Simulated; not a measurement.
MOS capacitor with interface traps: C-V stretch-out, conductance peak and subthreshold swing. From one set of inputs to another, one input at a time. Computed by a small Python program. Command: `OMP_NUM_THREADS=1 python calculate.py 3002052 3002053 out.jsonl mostraps ladder`. One thread of a shared host (Intel(R) Xeon(R) Processor @ 2.30GHz), about 0.01 s of CPU time with the checks.

Energies at the interface are counted from the valence band. psi > 0 means bending towards depletion, so the surface potential is -psi. Boltzmann statistics, full ionisation, no quantum confinement. Traps are neutral when filled up to E_n, with a sharp (zero-temperature) occupation.

The inputs printed are set A. Inputs not listed in the table keep their values of set A, so the rows need not describe a real material.

Inputs (values chosen for the exercise, modelled on beta-Ga2O3, with an insulator like HfO2):

| quantity | value | unit |
|---|---|---|
| gap E_g | 4.75 | eV |
| electron mass m_e | 0.287 | m_0 |
| valleys M_c | 1 | - |
| hole mass m_h | 3.11 | m_0 |
| dielectric constant eps_s | 10.4 | - |
| doping N | 2.6e+16 | cm^-3 |
| insulator constant eps_ox | 20.2 | - |
| insulator thickness t_ox | 7.8 | nm |
| work-function difference phi_ms | -0.53 | V |
| fixed charge N_f | 2.4e+10 | cm^-2 |
| trap density D_0 | 5.3e+10 | cm^-2 eV^-1 |
| neutrality level E_n | 2.7 | eV |
| capture cross-section sigma | 5e-15 | cm^2 |
| band bending towards depletion psi | 0.69 | V |
| temperature T | 300 | K |

Substrate: n-type. Trap spectrum: flat.

Constants: m_0 = 9.1093837015e-31 kg; k_B = 1.380649e-23 J/K; h = 6.62607015e-34 J s; k_B = 8.617333262e-05 eV/K; eps_0 = 8.8541878128e-12 F/m; e = 1.602176634e-19 C.

Method:
- N_c = 2 M_c (2 pi m_e k_B T/h^2)^(3/2) and N_v = 2 (2 pi m_h k_B T/h^2)^(3/2), masses in units of m_0.
- n_i = sqrt(N_c N_v) exp(-E_g/2 k_B T); E_F = E_g - k_B T ln(N_c/N); phi_B = (k_B T/e) ln(N/n_i); L_D = sqrt(eps_s eps_0 k_B T/(e^2 N)); C_ox = eps_ox eps_0/t_ox.
- With u = psi/k_B T and r = (n_i/N)^2: F = sqrt(exp(-u) + u - 1 + r (exp(u) - u - 1)); Q_s = +sign(u) sqrt(2) eps_s eps_0 (k_B T/e) F/L_D; C_s = (eps_s eps_0/(sqrt(2) L_D)) |1 - exp(-u) + r (exp(u) - 1)|/F; at high frequency, below strong inversion, the terms in r are dropped.
- D(E) = D_0.
- E_F at the interface is E_s = E_F - psi; Q_it = -e int from E_n to E_s of D(E) dE; C_it = e D(E_s) (per volt); V_G = phi_ms - psi - (Q_s + Q_it + e N_f)/C_ox.
- C_LF = [1/C_ox + 1/(C_s + C_it)]^-1; C_HF = [1/C_ox + 1/C_s(HF)]^-1; high-low estimate D = [(1/C_LF - 1/C_ox)^-1 - (1/C_HF - 1/C_ox)^-1]/e; stretch-out |dV_G/d psi| = 1 + (C_s + C_it)/C_ox; swing factor at this bending (the subthreshold swing when psi lies between phi_B and 2 phi_B) S = ln(10) (k_B T/e)(1 + (C_s(HF) + C_it)/C_ox).
- v = sqrt(3 k_B T/m) with the majority mass; surface density n_s = N exp(-psi/k_B T); tau = 1/(sigma v n_s); for a continuum of levels G_p/omega = C_it ln(1 + omega^2 tau^2)/(2 omega tau), which peaks at omega tau = 1.98, the frequency 1.98/(2 pi tau); potential fluctuations are left out.

Each row keeps all changes above it:

| input moved | from | to | C_LF (microF/cm^2) | peak frequency (Hz) | peak of G_p/omega (microF/cm^2) |
|---|---|---|---|---|---|
| set A | - | - | 0.0606 | 2.288e-03 | 0.00342 |
| capture cross-section sigma (cm^2) | 5e-15 | 1e-15 | 0.0606 | 4.576e-04 | 0.00342 |
| fixed charge N_f (cm^-2) | 2.4e+10 | -3.6e+11 | 0.0606 | 4.576e-04 | 0.00342 |
| temperature T (K) | 300 | 400 | 0.0609 | 4.176e-01 | 0.00342 |
| doping N (cm^-3) | 2.6e+16 | 8.6e+17 | 0.2805 | 1.381e+01 | 0.00342 |
| insulator constant eps_ox | 20.2 | 8.82 | 0.2423 | 1.381e+01 | 0.00342 |
| trap density D_0 (cm^-2 eV^-1) | 5.3e+10 | 1.6e+11 | 0.2520 | 1.381e+01 | 0.01031 |
| band bending towards depletion psi (V) | 0.69 | 0.68 | 0.2533 | 1.846e+01 | 0.01031 |

C_LF goes from 0.0606 to 0.253, a factor 4.18 in all. The largest single move comes from doping N (a factor 4.60). Peak frequency goes from 0.00229 to 18.5, a factor 8070 in all. The largest single move comes from temperature T (a factor 913), and capture cross-section sigma works against it (a factor 0.200). Peak of G_p/omega goes from 0.00342 to 0.0103, a factor 3.02 in all. The largest single move comes from trap density D_0 (a factor 3.02). The single moves hold for this order of the switches; the total does not depend on the order.

Caution (all rows): traps deeper than about 24 k_B T and minority carriers reach equilibrium slowly or not at all, so the charges here are limits for very slow sweeps. Caution (rows doping N, insulator constant eps_ox, trap density D_0, band bending towards depletion psi): the bulk E_F lies within 3 k_B T of the majority band, where the dopants may be only partly ionised.

Extremes, crossings and ranges named in words are read from the listed rows.
